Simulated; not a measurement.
Electron mobility of a polar semiconductor by Rode's iterative solution of the Boltzmann equation. From one set of inputs to another, one input at a time. Computed by a small Python program. Command: `OMP_NUM_THREADS=1 python calculate.py 3020970 3020971 out.jsonl rode ladder`. One thread of a shared host (Intel(R) Xeon(R) Processor @ 2.30GHz), about 0.06 s of CPU time with the checks.

The distribution is f(E) + e F l(E) (-df/dE) cos(theta) for a weak field F, theta counted from the force; l(E) is a mean free path. Elastic processes enter by their momentum rate, polar optical phonons by out- and in-scattering terms. One valley only: where upper valleys lie close, measured mobilities are lower. The density n is prescribed, even where a narrow-gap material would have more intrinsic carriers.

The inputs printed are set A. Set A is modelled on InAs; the values taken over come from a set modelled on ZnO. Inputs not listed in the table keep their values of set A, so the rows need not describe a real material.

Inputs (values chosen for the exercise, modelled on InAs):
```
quantity                               value    unit
effective mass m                      0.0226     m_0
static permittivity eps_s               15.1       -
high-frequency permittivity eps_inf     12.3       -
density rho                             5680  kg/m^3
sound velocity v_l                      4400     m/s
acoustic deformation potential D_A       5.9      eV
optical phonon energy hbar w            29.1     meV
piezoelectric coupling K               0.016       -
electron density n                   1.4e+18  1/cm^3
compensation ratio C                    0.24       -
temperature T                            500       K
grid points per phonon energy s            8       -
iteration cap                            200       -
```

Band: parabolic. Elastic processes: acoustic, piezoelectric, impurity.

Constants: k_B = 8.617333262e-05 eV/K; m_0 = 9.1093837015e-31 kg; e = 1.602176634e-19 C; hbar = 1.054571817e-34 J s; eps_0 = 8.8541878128e-12 F/m; k_B = 1.380649e-23 J/K; hbar = 6.582119569e-16 eV s.

Method:
- Parabolic band: E = hbar^2 k^2/(2 m), speed v = hbar k/m, states per spin, volume and energy g(E) = m k/(2 pi^2 hbar^2). Masses are multiplied by m_0 and all formulas are in SI units.
- The reduced Fermi level eta = E_F/(k_B T) solves n = 2 Z int g f dE with f = 1/(1 + exp(x - eta)) (Z = 1 unless valleys are given); screening length L_s = sqrt(eps_s eps_0 k_B T/(e^2 dn/deta)), dn/deta = 2 Z int g f (1 - f) dE.
- Integrals over x = E/(k_B T) use 160 Gauss-Legendre points in u = sqrt(x) from 0 to sqrt(max(eta, 0) + 32).
- N_I = n (1 + C)/(1 - C).
- Phonon occupation N_q = 1/(exp(hbar w/(k_B T)) - 1).
- Acoustic deformation potential (elastic, equipartition, absorption and emission together): 1/tau = 2 pi k_B T D_A^2 g(E)/(hbar rho v_l^2).
- Piezoelectric (elastic, unscreened, momentum relaxation): 1/tau = e^2 K^2 k_B T m (1 + 2 alpha E)/(2 pi eps_s eps_0 hbar^3 k), with alpha = 0 for a parabolic band.
- Singly charged impurities, momentum relaxation: 1/tau = N_I e^4 m (1 + 2 alpha E) Phi/(8 pi (eps_s eps_0)^2 hbar^3 k^3), with alpha = 0 for a parabolic band.
- Brooks-Herring: Phi = ln(1 + b) - b/(1 + b), b = 4 k^2 L_s^2.
- Polar optical, unscreened: W = e^2 w (1/eps_inf - 1/eps_s) m (1 + 2 alpha E') ln|(k + k')/(k - k')| / (4 pi eps_0 hbar^2 k), times N_q for absorption (E' = E + hbar w) and N_q + 1 for emission (E' = E - hbar w > 0), with alpha = 0 for a parabolic band; mean cosine of the angle <cos> = (k^2 + k'^2)/(2 k k') - 1/ln|(k + k')/(k - k')|.
- Energy grid E_j = (j + 1/2) hbar w/s, j = 0, 1, ..., up to (max(eta, 0) + 18) k_B T, so that E_j +/- hbar w are grid points; l = 0 beyond the grid; integrals are sums times the spacing.
- With f' = f(E'): out-scattering S_o = sum over absorption and emission of W (1 - f')/(1 - f); nu = sum of elastic rates; the in-scattering weights are c+ = W_abs <cos> (1 - f')/(1 - f) for E' = E + hbar w and c- likewise for emission.
- Iteration: l_new(E) = [v(E) + c+ l(E + hbar w) + c- l(E - hbar w)]/(nu + S_o), from l = 0.
- mu = e sum g v l f (1 - f) / (3 k_B T sum g f) over the grid; stop when mu changes by less than 1e-8 of itself.
- Self-energy RTA: l = v/(nu + S_o), the first iteration. Momentum RTA: l = v/(nu + S_o - c+ v(E + hbar w)/v - c- v(E - hbar w)/v), listed only where the denominator is positive on the whole grid. The polar-only value solves the same system with nu = 0; the elastic value takes l = v/nu.

Each row keeps all changes above it:
```
input moved                                 from       to  mobility mu (cm^2/(V s))  elastic mobility (cm^2/(V s))  self-energy RTA mobility (cm^2/(V s))
set A                                          -        -                 1.374e+04                          23288                              6.986e+03
acoustic deformation potential D_A (eV)      5.9      7.7                 1.352e+04                          22611                              6.932e+03
effective mass m (m_0)                    0.0226    0.263                 2.985e+02                            646                              1.670e+02
piezoelectric coupling K                   0.016      0.2                 2.730e+02                            537                              1.582e+02
electron density n (1/cm^3)              1.4e+18  4.2e+16                 3.388e+02                            850                              1.849e+02
compensation ratio C                        0.24      0.3                 3.376e+02                            844                              1.844e+02
sound velocity v_l (m/s)                    4400     6590                 3.975e+02                           1324                              1.996e+02
high-frequency permittivity eps_inf         12.3      3.7                 4.188e+01                           1324                              1.761e+01
```

Which inputs carry the difference?

Mobility mu goes from 13700 to 41.9, a factor 0.00305 in all. The largest single move comes from effective mass m (a factor 0.0221). Elastic mobility goes from 23300 to 1320, a factor 0.0569 in all. The largest single move comes from effective mass m (a factor 0.0286), and electron density n works against it (a factor 1.58). Self-energy RTA mobility goes from 6990 to 17.6, a factor 0.00252 in all. The largest single move comes from effective mass m (a factor 0.0241). The single moves hold for this order of the switches; the total does not depend on the order.

Caution (rows set A, acoustic deformation potential D_A): E_F exceeds 0.1 eV in a band of small mass, where non-parabolicity, left out here, matters. Caution (rows set A, acoustic deformation potential D_A): the gas is degenerate, and screening of the polar coupling, left out here, would raise the mobility.

Extremes, crossings and ranges named in words are read from the listed rows.
